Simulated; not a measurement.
Hydrogen passivation and dissociation of interface defects with a spread of activation energies: one step, computed by a small program. Command: `OMP_NUM_THREADS=1 python calculate.py 3022276 3022277 out.jsonl passivation walk`. One thread of a shared host (Intel(R) Xeon(R) Processor @ 2.30GHz), about 0.01 s of CPU time with the checks.

Active defects P react as P + H2 -> HP + H and HP -> P + H; released atomic hydrogen is removed. All defects start active. Activation energies are normally distributed, independently for the two reactions.

Question. A five-point average. a = k_f0 [H2] exp(-E_f/k_B T), b = k_d0 exp(-E_d/k_B T); the active share of one kind of site is b/(a + b) + (a/(a + b)) exp(-(a + b) t). Gauss-Hermite nodes for a unit normal variable, z = 0, +/-1.355626, +/-2.856970 with weights 0.533333, 0.222076, 0.011257; E_f + s_f z is varied at the mean E_d.

Inputs (values chosen for the exercise, close to those used for dangling bonds at Si/SiO2):

| quantity | value | unit |
|---|---|---|
| mean passivation energy E_f | 1.5 | eV |
| spread s_f | 0.084 | eV |
| prefactor k_f0 | 9.7e-08 | cm^3/s |
| mean dissociation energy E_d | 2.9 | eV |
| prefactor k_d0 | 8.8e+12 | 1/s |
| dissolved hydrogen [H2] | 1.3e+16 | cm^-3 |
| anneal temperature T | 900 | K |
| anneal time t | 78 | s |

Ambient: hydrogen.

Constants: k_B = 8.617333262e-05 eV/K.

Give: Nodes; active share, five points.

Answer.

Nodes:

| z | weight | energy (eV) | rate (1/s) | active share |
|---|---|---|---|---|
| -2.856970 | 0.011257 | 1.260 | 1.109e+02 | 4.574e-06 |
| -1.355626 | 0.222076 | 1.386 | 2.181e+01 | 2.325e-05 |
| 0.000000 | 0.533333 | 1.500 | 5.024e+00 | 1.009e-04 |
| 1.355626 | 0.222076 | 1.614 | 1.157e+00 | 4.381e-04 |
| 2.856970 | 0.011257 | 1.740 | 2.276e-01 | 2.223e-03 |

active share, five points = 1.814e-04
